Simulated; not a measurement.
Gas equilibrium in the Si-H-Cl system over solid silicon: deposition, etching and selectivity. From Si/Cl in equilibrium back to pressure p. Computed by a small Python program. Command: `OMP_NUM_THREADS=1 python calculate.py 3005957 3005958 out.jsonl sicl inv`. One thread of a shared host (Intel(R) Xeon(R) Processor @ 2.30GHz), about 0.6 s of CPU time with the checks.

Ideal gas over pure silicon; species H2, HCl, SiCl4, SiHCl3, SiH2Cl2, SiCl2; Cl2 and SiH4 are negligible. Pressures in bar.

Inputs (values chosen for the exercise, modelled on the Si-H-Cl system): temperature T = 990 K; source per H2 in the feed y_s = 0.0011; HCl per H2 in the feed y_h = 0; start: log10 p(HCl)/bar = -3; largest number of steps = 60.

Silicon source: SiCl4.

dH of formation from Si, H2, Cl2 (kJ/mol): HCl -94.62, SiCl4 -660.1, SiHCl3 -498.5, SiH2Cl2 -324.9, SiCl2 -171

dS of formation (J/(mol K)): HCl 6.13, SiCl4 -127, SiHCl3 -105, SiH2Cl2 -91.2, SiCl2 36.9

Constants: R = 8.314462618 J/(mol K).

Method:
- Per H2: Cl = 4 y_s + y_h, H = 2 + y_h, Si = y_s. Cl/H is conserved; Si/Cl is not.
- K_i = exp[-(dH_i - T dS_i)/(R T)]. Eliminating Cl2 with HCl, a species SiH_a Cl_c has p = K_i K_HCl^(-c) p(HCl)^c p(H2)^((a - c)/2) =: Q_i p(HCl)^c p(H2)^((a - c)/2).
- Two unknowns: for a trial p(HCl), p(H2) follows from the sum of pressures = p; the residual is r = log10[(sum c p)/(2 p(H2) + sum a p)] - log10(Cl/H), the sums running over all species with c chlorine and a hydrogen atoms, HCl included.
- Newton steps in log10 p(HCl) with a backward difference of 1e-6; where no p(H2) fits (a dash) the trial is lowered by 0.5 and later steps stay below it, by halving; the larger root for p(H2) is taken; stop at |r| < 1e-10.
- (Si/Cl) in equilibrium = sum of silicon species/(sum c p). Yield = 1 - (Si/Cl)eq/(Si/Cl)feed: positive for deposition, negative for etching. The feed is at the boundary when y_s/(Cl per H2) equals the equilibrium ratio.

Question. A run gave the result below. Find the pressure p, known to lie between 0.079 and 0.16 bar.

Si/Cl in equilibrium = 0.08764041

Answer.

Each step takes the trial c = (a f_b - b f_a)/(f_b - f_a), f being the result less the target and a, b, c the logarithms of the listed values; c replaces end b, the old b replaces a if the sign of f changed, and otherwise f_a is halved.

Scan of the range:
```
pressure p (bar)  Si/Cl in equilibrium
0.0790                        0.083247
0.0889                        0.087868
0.1000                        0.092586
0.1120                        0.097229
0.1260                        0.102147
0.1420                        0.107228
0.1600                        0.112381
```

False position (Illinois rule, in the logarithm of the input) inside the bracket:
```
step      end a      end b      trial  Si/Cl in equilibrium
1     0.0790000  0.0889000  0.0883839             0.0876377
2     0.0889000  0.0883839  0.0883900             0.0876404
3     0.0889000  0.0883900  0.0883900             0.0876404
4     0.0883900  0.0883900  0.0883900             0.0876404
```

Si/Cl in equilibrium rises at every point of a 13-point scan of the range (every second point is shown), so one value fits; it is bracketed by 0.0790 and 0.0889. Answer: pressure p = 0.08839 bar.

Caution: at this temperature surface kinetics limit the rate, and the equilibrium yield only bounds the size of the real one.
